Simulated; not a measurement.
Liquidus of a compound AB in a simple-solution melt, liquid-phase epitaxy and vapour pressures: one step, computed by a small program. Command: `OMP_NUM_THREADS=1 python calculate.py 3022926 3022927 out.jsonl liq35 walk`. One thread of a shared host (Intel(R) Xeon(R) Processor @ 2.30GHz), about 0.04 s of CPU time with the checks.

x is the atom fraction of B in the melt. The melt is a simple solution: R T ln gamma_B = W (1 - x)^2, R T ln gamma_A = W x^2, W = a + b T. The solid AB is stoichiometric.

Task: Vapour pressures and congruent evaporation. Liquidus (Vieland): f(x) = R T ln[4 x (1 - x)] + 2 W (1/2 - x)^2 + S_F (T_F - T) = 0. Over the A-rich liquidus: p_A = gamma_A (1 - x) exp(S_A/R - H_A/(R T)), p_B2 = [gamma_B x exp(S_B/R - H_B/(R T))]^2, in bar. Free evaporation is congruent while the A flux over this liquidus is at least the B flux; with A and B2 taken as equal in mass for the estimate, T_c solves p_A = 2 p_B2.

Inputs (values chosen for the exercise, modelled on GaP for the melt): melting point T_F = 1740 K; entropy of fusion S_F = 70 J/(mol K); interaction a = 11.8 kJ/mol; interaction slope b = -19.9 J/(mol K); saturation temperature T = 1217 K; heat of evaporation of A = 260 kJ/mol; entropy of evaporation of A = 107 J/(mol K); heat of evaporation of B as (1/2) B2 = 77.9 kJ/mol; entropy of evaporation of B as (1/2) B2 = 59.2 J/(mol K).

Constants: R = 8.314462618 J/(mol K).

Give: log10 p_A; log10 p_B2; congruent temperature T_c.

Result:

log10 p_A = -5.576

log10 p_B2 = -5.371

congruent temperature T_c = 1116 K

T is above T_c: in vacuum B leaves faster and droplets of A form unless a B flux is supplied.
